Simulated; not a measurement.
Inside a calculation. Model: silicon, its oxide and volatile SiO: active and passive oxidation, oxide removal in vacuum and hydrogen. Computed by a small Python program that keeps every step. Command: `OMP_NUM_THREADS=1 python calculate.py 3006177 3006178 out.jsonl sioeq walk`. One thread of a shared host (Intel(R) Xeon(R) Processor @ 2.30GHz), about 0.01 s of CPU time with the checks. Intermediate numbers are printed to about 5 digits and carried at full precision; extremes and crossings named in words are read from the listed rows.

Ideal gases, pure solids, standard pressure 1e5 Pa; N_Si = 49.9 atoms/nm^3, N_ox = 22.1 SiO2/nm^3, masses SiO 44.085 u and O2 31.998 u.

Inputs (values chosen for the exercise, modelled on the Si-O-H system):

| quantity | value | unit |
|---|---|---|
| dH of Si + SiO2 -> 2 SiO(g) | 688.7 | kJ/mol |
| dS of Si + SiO2 -> 2 SiO(g) | 329 | J/(mol K) |
| temperature T | 1190 | K |
| total pressure p | 1 | Pa |
| oxidant fraction y | 19 | ppm |
| sticking coefficient s | 0.029 | - |
| oxide thickness d | 2.1 | nm |
| evaporation coefficient alpha of SiO | 0.038 | - |

Ambient: O2 at low pressure (molecular flow).

Constants: R = 8.314462618 J/(mol K); u = 1.6605390666e-27 kg; k_B = 1.380649e-23 J/K; e = 1.602176634e-19 C; N_A = 6.02214076e+23 1/mol.

## SiO pressure over Si and SiO2

At the Si/SiO2 contact p_eq(SiO) = 1e5 Pa x exp[-(dH - T dS)/(2 R T)]. Free evaporation: flux = alpha p_eq/sqrt(2 pi M k_B T); two SiO remove one SiO2, so the oxide thins at flux/(2 N_ox).

p_eq(SiO) = 0.030033 Pa

evaporation flux = 13.128 1/(nm^2 s)

thinning rate = 0.29702 nm/s

time to remove the oxide in vacuum = 7.0702 s

p_eq rises a decade for each 79 K. Caution: real oxides go by voids that nucleate and spread, which takes longer than uniform thinning.

## Active or passive

At the Si/SiO2 contact p_eq(SiO) = 1e5 Pa x exp[-(dH - T dS)/(2 R T)]. Molecular flow: each O2 that sticks makes two SiO. The surface stays bare (active) while 2 s p_ox/sqrt(M_O2) < alpha p_eq/sqrt(M_SiO), so p_c = alpha p_eq sqrt(M_O2/M_SiO)/(2 s). Etch rate when active = 2 s x flux of O2/N_Si. p_ox = y p.

oxidant pressure p_ox = 1.90e-05 Pa

critical pressure p_c = 0.016764 Pa

p_ox/p_c = 0.0011334

etch rate at min(p_ox, p_c) = 0.017891 nm/min

temperature above which the surface stays bare = 995.91 K

Active: the surface is free of oxide and is etched in step with the oxidant pressure.

## Removing the oxide in this ambient

The net loss of SiO is the evaporation flux alpha p_eq/sqrt(2 pi M k_B T) times (1 - p_ox/p_c); time = 2 N_ox d/flux; none if the net flux is not positive (shown as 0).

net flux of SiO = 13.113 1/(nm^2 s)

bake time = 7.0782 s

The bake takes 1.0 times as long as in vacuum.

## The boundary against temperature

The formulas are those given above.

Boundary:

| T (K) | p_eq(SiO) (Pa) | p_c (Pa) | largest etch rate, at p_ox = p_c (nm/min) | state at p_ox |
|---|---|---|---|---|
| 973 | 1.2784e-05 | 7.1357e-06 | 7.4309e-03 | passive |
| 1048 | 2.6891e-04 | 1.5010e-04 | 1.5061e-01 | active |
| 1123 | 3.7655e-03 | 2.1018e-03 | 2.0374e+00 | active |
| 1198 | 3.7891e-02 | 2.1150e-02 | 1.9849e+01 | active |
| 1273 | 2.9046e-01 | 1.6213e-01 | 1.4761e+02 | active |
| 1348 | 1.7751e+00 | 9.9081e-01 | 8.7661e+02 | active |
| 1423 | 8.9636e+00 | 5.0033e+00 | 4.3084e+03 | active |
| 1498 | 3.8488e+01 | 2.1483e+01 | 1.8030e+04 | active |

From 973 to 1498 K the tolerated oxidant rises by 6.5 decades, with the slope dH/2 = 3.57 eV. The given ambient is active in 7 of the eight rows. At 973 K a bare surface needs under 7.1e-6 Pa of oxidant, which is why cool epitaxy needs ultraclean gas, low pressure or high vacuum. Caution: above about 1 Pa the flow is no longer molecular, so the hottest rows are out of range.

Checks made by the program: van 't Hoff slope (relative difference below 1e-10).
